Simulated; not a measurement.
Changing the insulator thickness t_ox: MOS capacitor with interface traps: C-V stretch-out, conductance peak and subthreshold swing. Computed by a small Python program. Command: `OMP_NUM_THREADS=1 python calculate.py 3011415 3011416 out.jsonl mostraps sweep`. One thread of a shared host (Intel(R) Xeon(R) Processor @ 2.30GHz), about 0.01 s of CPU time with the checks.

Energies at the interface are counted from the valence band. psi > 0 means bending towards depletion, so the surface potential is -psi. Boltzmann statistics, full ionisation, no quantum confinement. Traps are neutral when filled up to E_n, with a sharp (zero-temperature) occupation.

Inputs (values chosen for the exercise, modelled on silicon, with an insulator like Al2O3):
```
quantity                              value         unit
gap E_g                                1.14           eV
electron mass m_e                     0.322          m_0
valleys M_c                               6            -
hole mass m_h                         0.808          m_0
dielectric constant eps_s              11.8            -
doping N                            6.6e+17        cm^-3
insulator constant eps_ox               8.9            -
work-function difference phi_ms       -0.15            V
fixed charge N_f                    8.2e+11        cm^-2
trap density D_0                    2.1e+11  cm^-2 eV^-1
neutrality level E_n                  0.492           eV
band bending towards depletion psi     0.47            V
temperature T                           350            K
edge density D_1                    1.1e+13  cm^-2 eV^-1
tail width w                          0.074           eV
```

Substrate: n-type. Trap spectrum: U-shaped.

Constants: m_0 = 9.1093837015e-31 kg; k_B = 1.380649e-23 J/K; h = 6.62607015e-34 J s; k_B = 8.617333262e-05 eV/K; eps_0 = 8.8541878128e-12 F/m; e = 1.602176634e-19 C.

Method:
- N_c = 2 M_c (2 pi m_e k_B T/h^2)^(3/2) and N_v = 2 (2 pi m_h k_B T/h^2)^(3/2), masses in units of m_0.
- n_i = sqrt(N_c N_v) exp(-E_g/2 k_B T); E_F = E_g - k_B T ln(N_c/N); phi_B = (k_B T/e) ln(N/n_i); L_D = sqrt(eps_s eps_0 k_B T/(e^2 N)); C_ox = eps_ox eps_0/t_ox.
- With u = psi/k_B T and r = (n_i/N)^2: F = sqrt(exp(-u) + u - 1 + r (exp(u) - u - 1)); Q_s = +sign(u) sqrt(2) eps_s eps_0 (k_B T/e) F/L_D; C_s = (eps_s eps_0/(sqrt(2) L_D)) |1 - exp(-u) + r (exp(u) - 1)|/F; at high frequency, below strong inversion, the terms in r are dropped.
- D(E) = D_0 + D_1 [exp(-E/w) + exp(-(E_g - E)/w)].
- E_F at the interface is E_s = E_F - psi; Q_it = -e int from E_n to E_s of D(E) dE; C_it = e D(E_s) (per volt); V_G = phi_ms - psi - (Q_s + Q_it + e N_f)/C_ox.
- C_LF = [1/C_ox + 1/(C_s + C_it)]^-1; C_HF = [1/C_ox + 1/C_s(HF)]^-1; high-low estimate D = [(1/C_LF - 1/C_ox)^-1 - (1/C_HF - 1/C_ox)^-1]/e; stretch-out |dV_G/d psi| = 1 + (C_s + C_it)/C_ox; swing factor at this bending (the subthreshold swing when psi lies between phi_B and 2 phi_B) S = ln(10) (k_B T/e)(1 + (C_s(HF) + C_it)/C_ox).

One run for each value:
```
insulator thickness t_ox (nm)  swing factor S (mV/decade)  C_HF (microF/cm^2)  stretch-out  gate voltage V_G (V)
1.5                                                  74.6              0.3320        1.074                -0.704
2.7                                                  78.7              0.3160        1.134                -0.771
5.0                                                  86.6              0.2893        1.247                -0.900
9.1                                                 100.7              0.2515        1.450                -1.129
17.0                                                127.8              0.2008        1.841                -1.571
30.0                                                172.5              0.1509        2.484                -2.299
55.0                                                258.3              0.1020        3.720                -3.698
100.0                                               412.9              0.0645        5.945                -6.217
```

Describe and explain the trends.

Over the rows, swing factor S (mV/decade) rises from 74.6 to 413 (exponent d ln y / d ln x 0.091 between the first rows and 0.78 between the last); C_HF (microF/cm^2) falls from 0.332 to 0.0645 (exponent d ln y / d ln x -0.084 between the first rows and -0.77 between the last); stretch-out rises from 1.07 to 5.95 (exponent d ln y / d ln x 0.091 between the first rows and 0.78 between the last). A thinner insulator raises C_ox, so the same traps and the same depletion layer cost less gate voltage.
